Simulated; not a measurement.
Gas equilibrium in the Si-H-Cl system over solid silicon: deposition, etching and selectivity. From one set of inputs to another, one input at a time. Computed by a small Python program. Command: `OMP_NUM_THREADS=1 python calculate.py 3007194 3007195 out.jsonl sicl ladder`. One thread of a shared host (Intel(R) Xeon(R) Processor @ 2.30GHz), about 0.4 s of CPU time with the checks.

Ideal gas over pure silicon; species H2, HCl, SiCl4, SiHCl3, SiH2Cl2, SiCl2; Cl2 and SiH4 are negligible. Pressures in bar.

The inputs printed are set A. Inputs not listed in the table keep their values of set A, so the rows need not describe a real material.

Inputs (values chosen for the exercise, modelled on the Si-H-Cl system):
```
quantity                       value  unit
temperature T                   1100     K
pressure p                      0.01   bar
source per H2 in the feed y_s   0.03     -
HCl per H2 in the feed y_h         0     -
start: log10 p(HCl)/bar         -1.5     -
largest number of steps           60     -
```

Silicon source: SiH2Cl2.

dH of formation from Si, H2, Cl2 (kJ/mol): HCl -94.25, SiCl4 -662.4, SiHCl3 -499.5, SiH2Cl2 -326.1, SiCl2 -170.1

dS of formation (J/(mol K)): HCl 5.89, SiCl4 -128, SiHCl3 -102, SiH2Cl2 -89.8, SiCl2 35

Constants: R = 8.314462618 J/(mol K).

Method:
- Per H2: Cl = 2 y_s + y_h, H = 2 + 2 y_s + y_h, Si = y_s. Cl/H is conserved; Si/Cl is not.
- K_i = exp[-(dH_i - T dS_i)/(R T)]. Eliminating Cl2 with HCl, a species SiH_a Cl_c has p = K_i K_HCl^(-c) p(HCl)^c p(H2)^((a - c)/2) =: Q_i p(HCl)^c p(H2)^((a - c)/2).
- Two unknowns: for a trial p(HCl), p(H2) follows from the sum of pressures = p; the residual is r = log10[(sum c p)/(2 p(H2) + sum a p)] - log10(Cl/H), the sums running over all species with c chlorine and a hydrogen atoms, HCl included.
- Newton steps in log10 p(HCl) with a backward difference of 1e-6; where no p(H2) fits (a dash) the trial is lowered by 0.5 and later steps stay below it, by halving; the larger root for p(H2) is taken; stop at |r| < 1e-10.
- (Si/Cl) in equilibrium = sum of silicon species/(sum c p). Yield = 1 - (Si/Cl)eq/(Si/Cl)feed: positive for deposition, negative for etching. The feed is at the boundary when y_s/(Cl per H2) equals the equilibrium ratio.

Each row keeps all changes above it:
```
input moved                    from     to  Si/Cl in equilibrium  share of chlorine as HCl  equilibrium yield
set A                             -      -               0.15197                   0.51885            0.69606
temperature T (K)              1100   1250               0.11124                   0.75487            0.77751
source per H2 in the feed y_s  0.03  0.041               0.13454                   0.69409            0.73092
pressure p (bar)               0.01    0.1               0.16671                   0.52878            0.66657
```

Si/Cl in equilibrium goes from 0.152 to 0.167, a factor 1.10 in all. The largest single move comes from temperature T (a factor 0.732), but it runs against the net change; the largest move in the direction of the net change is pressure p (a factor 1.24). Share of chlorine as HCl goes from 0.519 to 0.529, a factor 1.019 in all. The largest single move comes from temperature T (a factor 1.45), and pressure p works against it (a factor 0.762). Equilibrium yield goes from 0.696 to 0.667, a factor 0.958 in all. The largest single move comes from temperature T (a factor 1.12), but it runs against the net change; the largest move in the direction of the net change is pressure p (a factor 0.912). The single moves hold for this order of the switches; the total does not depend on the order.

Caution (rows set A): at this temperature surface kinetics limit the rate, and the equilibrium yield only bounds the size of the real one.

Extremes, crossings and ranges named in words are read from the listed rows.
